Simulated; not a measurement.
# Speciation in dilute and buffered hydrofluoric acid, oxide etch rate and bath loading, step by step

A worked calculation. Computed by a small Python program that keeps every step. Command: `OMP_NUM_THREADS=1 python calculate.py 3121521 3121522 out.jsonl hfetch walk`. One thread of a shared host (Intel(R) Xeon(R) Processor @ 2.30GHz), about 0.01 s of CPU time with the checks. Intermediate numbers are printed to about 5 digits and carried at full precision; extremes and crossings named in words are read from the listed rows.

Concentrations stand for activities, NH4+ and Cl- are spectators, and water ionisation is neglected. H, F and HF2 denote the ions H+, F- and HF2-. The base temperature is 298 K.

Inputs (values chosen for the exercise, of the order of those for thermal oxide at room temperature):
```
quantity,value,unit
HF added,0.15,mol/L
NH4F added,0.062,mol/L
HCl added,0,mol/L
K1 = [H][F]/[HF],0.000639,mol/L
K2 = [HF2]/([HF][F]),4.14,L/mol
K3 = [H2F2]/[HF]^2,0,L/mol
rate constant of neutral HF k_a,17,nm L/(min mol)
rate constant of HF2 k_b,56,nm L/(min mol)
activation energy,0.43,eV
temperature error,0.85,K
oxide removed per wafer,110,nm
wafer diameter,15,cm
bath volume,5,L
wafers processed,50,-
```

Constants: k_B = 8.617333262e-05 eV/K.

## One trial

Fluoride balance: [HF] + [F] + 2 [HF2] + 2 [H2F2] = HF added + NH4F added. Acid balance: [H] + [HF] + [HF2] + 2 [H2F2] = HF added + HCl added. For a trial [H], [HF] = [H][F]/K1, and the fluoride balance is a quadratic in [F]. Take pH = 3. The residual is the left side of the acid balance less the right.

[F] = 0.062757 mol/L

[HF] = 0.098211 mol/L

[HF2] = 0.025516 mol/L

[H2F2] = 0 mol/L

residual = -0.025273 mol/L

The residual is negative, so the pH lies below 3.

## Bisection in pH

Ten halvings of the interval from -1 to 7; a positive residual moves the lower end up.

Steps:
```
step,low,high,trial pH,residual (mol/L)
1,-1.000000,7.00000,3.0000,-2.5273e-02
2,-1.000000,3.00000,1.0000,1.5952e-01
3,1.000000,3.00000,2.0000,5.1500e-02
4,2.000000,3.00000,2.5000,1.7608e-02
5,2.500000,3.00000,2.7500,-2.8533e-03
6,2.500000,2.75000,2.6250,7.6746e-03
7,2.625000,2.75000,2.6875,2.4800e-03
8,2.687500,2.75000,2.7188,-1.7013e-04
9,2.687500,2.71875,2.7031,1.1592e-03
10,2.703125,2.71875,2.7109,4.9557e-04
```

## Equilibrium

The root is refined to 1e-13 in pH = -log10 [H].

pH = 2.7168

[F] = 0.041990 mol/L

[HF] = 0.12615 mol/L

[HF2] = 0.021930 mol/L

[H2F2] = 0 mol/L

The largest share of the fluorine, 60 %, is in HF.

## Etch rate

Rate = k_a ([HF] + 2 [H2F2]) + k_b [HF2], an empirical two-term form. Time = oxide/rate; a temperature error changes the rate by exp((E_a/k_B)(1/298 - 1/(298 + error))) - 1.

etch rate = 3.3726 nm/min

share of HF2 in the rate = 36.413 %

etch time = 1956.9 s

rate change from the temperature error = 4.8778 %

## Trading HF for NH4F at fixed fluoride

Total fluoride is held at HF + NH4F added, without HCl; x is the share added as HF.

Against x:
```
x,pH,[F] (mol/L),[HF] (mol/L),[HF2] (mol/L),rate (nm/min)
0.05,4.7224,0.19667,0.00583,0.004749,0.3651
0.15,4.1451,0.16729,0.01875,0.012983,1.0457
0.30,3.6788,0.12679,0.04157,0.021820,1.9286
0.40,3.4319,0.10243,0.05929,0.025142,2.4158
0.50,3.2014,0.08033,0.07907,0.026298,2.8169
0.60,2.9731,0.06057,0.10085,0.025290,3.1306
0.75,2.6088,0.03544,0.13651,0.020027,3.4422
0.90,2.1704,0.01631,0.17240,0.011642,3.5828
1.00,1.8307,0.00825,0.19072,0.006516,3.6071
```

[HF2] is largest at x = 0.5 and the rate at x = 1 among these rows; HF2 needs both HF and F.

## Bath loading

Loading: SiO2 + 6 HF -> 2 H + SiF6(2-) + 2 H2O. With y mol/L of oxide dissolved, 6 y of fluoride is bound and 4 y of acid is used up: the balances use fluoride - 6 y and acid - 4 y. y = wafers x area x thickness x 0.03745 mol/cm^3/volume, one face of each wafer.

oxide dissolved y = 0.72798 mmol/L

pH after loading = 2.7168

rate after loading = 3.2942 nm/min

change of the rate = -2.3268 %

Checks made by the program: charge balance [H] + [NH4] = [F] + [HF2] + [Cl] (relative difference below 1e-10).
